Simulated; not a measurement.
Competing polymorphs of an oxide film: bulk, surface, grain-boundary, dopant and field terms: one step, computed by a small program. Command: `OMP_NUM_THREADS=1 python calculate.py 3026679 3026680 out.jsonl polymorph walk`. One thread of a shared host (Intel(R) Xeon(R) Processor @ 2.30GHz), about 0.01 s of CPU time with the checks.

Phases: monoclinic m (reference), polar orthorhombic o, tetragonal t. Free energies per formula unit (f.u.); 1 J/m^2 x angstrom^3/nm = 6.241509 meV.

Question. Free energies of the grain. Area per volume: A = 3/R for a sphere; G = b + gamma Omega A.

Inputs (values chosen for the exercise, of the order of those of hafnia and zirconia): surface energy of m = 3.56 J/m^2; surface energy of o = 3.07 J/m^2; surface energy of t = 3 J/m^2; volume per formula unit Omega = 33.4 angstrom^3; grain radius R = 14 nm; temperature T = 900 K.

Geometry: free particles.

b (meV/f.u.): m 0.0, o 32.5, t 39.3

Give: area per volume A; G less G(m); G(o) - G(m); G(t) - G(o).

Answer.

area per volume A = 0.2143 1/nm

G less G(m) (meV/f.u.): m 0.00, o 10.61, t 14.28

G(o) - G(m) = 10.61 meV/f.u.

G(t) - G(o) = 3.673 meV/f.u.

The lowest phase is m, by 10.6 meV/f.u. over o, as in the bulk terms. Caution: this is an equilibrium ranking; real films often keep the phase that nucleates first on cooling from t.
